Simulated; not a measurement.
Virtual-crystal alloy A(1-x)B(x) in sp3s* tight binding: sweeps and comparisons. A value that a table varies takes the place of the one given here.

sp3s* tight binding, nearest neighbours only: anion (a) at 0, cation (c) at a/4 (1,1,1), orbitals s, px, py, pz, s* on each; k in units of 2 pi/a. With phases e_j = exp(i (pi/2) k.n_j) for n = (1,1,1), (1,-1,-1), (-1,1,-1), (-1,-1,1): g0 = (e1+e2+e3+e4)/4, g1 = (e1+e2-e3-e4)/4, g2 = (e1-e2+e3-e4)/4, g3 = (e1-e2-e3+e4)/4. The diagonal holds the levels Esa, Epa, Exa (s*) and Esc, Epc, Exc. Anion-cation block: <sa|sc> = Vss g0; <sa|xc> = Vsapc g1; <xa|sc> = -Vscpa g1; <xa|xc> = Vxx g0; <xa|yc> = <ya|xc> = Vxy g3, <xa|zc> = <za|xc> = Vxy g2, <ya|zc> = <za|yc> = Vxy g1; <s*a|xc> = Vxapc g1; <xa|s*c> = -Vpaxc g1; y and z take g2 and g3 in place of g1; s-s* and s*-s* vanish.

Virtual crystal: a(x) = (1 - x) aA + x aB (Vegard); the six levels are averaged linearly; the seven couplings follow Harrison's rule, V(x) a(x)^2 = (1 - x) V_A aA^2 + x V_B aB^2. No spin-orbit coupling and no disorder. Gaps are measured from the top of the valence band at Gamma; the Delta value is the minimum on (kx,0,0) for kx from 0.5 to 1.

Values chosen for the exercise (A near a published set for GaAs, B for GaP; such sets place X and L only to about 0.5 eV; shifted at random, so the results belong to these values and not to a real crystal):
- aA = 5.658 angstrom (lattice constant of A)
- aB = 5.456 angstrom (of B)
- pA = (-8.361, 1.042, -2.651, 3.676, 8.581, 6.762, -6.441, 1.95, 5.075, 4.497, 5.781, 4.83, 4.803) eV (order Esa, Epa, Esc, Epc, Exa, Exc, Vss, Vxx, Vxy, Vsapc, Vscpa, Vxapc, Vpaxc)
- pB = (-8.085, 1.129, -2.202, 4.131, 8.528, 7.16, -7.469, 2.155, 5.155, 4.279, 6.311, 4.669, 5.081) eV (the same for B)
- x = 0.51 (fraction of B)

## Gaps across the alloy

Bowing b from E(x) = (1 - x) E(0) + x E(1) - b x (1 - x), taken at x = 0.5.

Gaps (eV):

| x | a (angstrom) | Gamma | Delta | L |
|---|---|---|---|---|
| 0.000 | 5.6580 | 1.5335 | 2.0420 | 1.6918 |
| 0.125 | 5.6327 | 1.6935 | 2.0787 | 1.7771 |
| 0.250 | 5.6075 | 1.8558 | 2.1159 | 1.8631 |
| 0.375 | 5.5823 | 2.0204 | 2.1536 | 1.9497 |
| 0.500 | 5.5570 | 2.1874 | 2.1919 | 2.0369 |
| 0.625 | 5.5317 | 2.3568 | 2.2306 | 2.1248 |
| 0.750 | 5.5065 | 2.5287 | 2.2699 | 2.2131 |
| 0.875 | 5.4813 | 2.7031 | 2.3098 | 2.3020 |
| 1.000 | 5.4560 | 2.8801 | 2.3503 | 2.3913 |

bowing (eV): Gamma 0.077, Delta 0.017, L 0.018

The lowest valley changes from Gamma to L near x = 0.26 and from L to the Delta line near x = 0.90 (linear estimate between rows). The bowing is +0.077 (Gamma), +0.017 (Delta) and +0.018 eV (L); a positive value means that the gap sags below the straight line. The virtual crystal leaves out the part of the bowing that comes from disorder and bond relaxation, and this model places the Delta and L valleys only roughly, so crossings, or their absence, can differ from those of the real alloy.

## Two ways to average the couplings

The gaps with the 1/a^2 rule and with a plain linear average of all thirteen parameters.

Gaps (eV):

| x | Gamma | Delta | L | Gamma, linear | Delta, linear | L, linear |
|---|---|---|---|---|---|---|
| 0.10 | 1.6613 | 2.0714 | 1.7600 | 1.6675 | 2.0727 | 1.7629 |
| 0.25 | 1.8558 | 2.1159 | 1.8631 | 1.8688 | 2.1187 | 1.8692 |
| 0.50 | 2.1874 | 2.1919 | 2.0369 | 2.2050 | 2.1956 | 2.0452 |
| 0.75 | 2.5287 | 2.2699 | 2.2131 | 2.5422 | 2.2728 | 2.2193 |
| 0.90 | 2.7383 | 2.3179 | 2.3198 | 2.7448 | 2.3193 | 2.3227 |

At x = 0.5 the two rules differ by -17.6 (Gamma), -3.8 (Delta) and -8.2 meV (L), with lattice constants 3.57 % apart: in terms of bowing, b = 4 times the sag at x = 0.5, the rule adds +0.071, +0.015 and +0.033 eV. The ends x = 0 and 1 are the same under both rules.

## Composition and lattice constants

Gaps of the alloy. Each row changes one parameter from the base and keeps the others.

Results:

| case | gap Gamma (eV) | gap Delta (eV) | gap L (eV) | kx of the Delta minimum |
|---|---|---|---|---|
| base | 2.2009 | 2.1949 | 2.0439 | 1.000 |
| x = 0.56 | 2.2684 | 2.2104 | 2.0790 | 1.000 |
| aA = 5.771 angstrom | 2.1935 | 2.1928 | 2.0405 | 1.000 |
| aB = 5.347 angstrom | 2.1934 | 2.1928 | 2.0404 | 1.000 |

The largest shifts from the base row, up to three for each result and ties (the steps differ in size, so this ranks the rows, not the parameters). gap Gamma (eV): x +0.0676, aB -0.0075, aA -0.0073. gap Delta (eV): x +0.0155, aB -0.0022, aA -0.0021. gap L (eV): x +0.0351, aB -0.0035, aA -0.0034. kx of the Delta minimum: unchanged at the printed digits by x, aA and aB. The lattice constants enter only through the weights of the couplings.

(a small program, `OMP_NUM_THREADS=1 python calculate.py 1452333 1452334 out.jsonl`, Intel(R) Xeon(R) Processor @ 2.30GHz, 1 thread, shared host, about 0.04 s.)
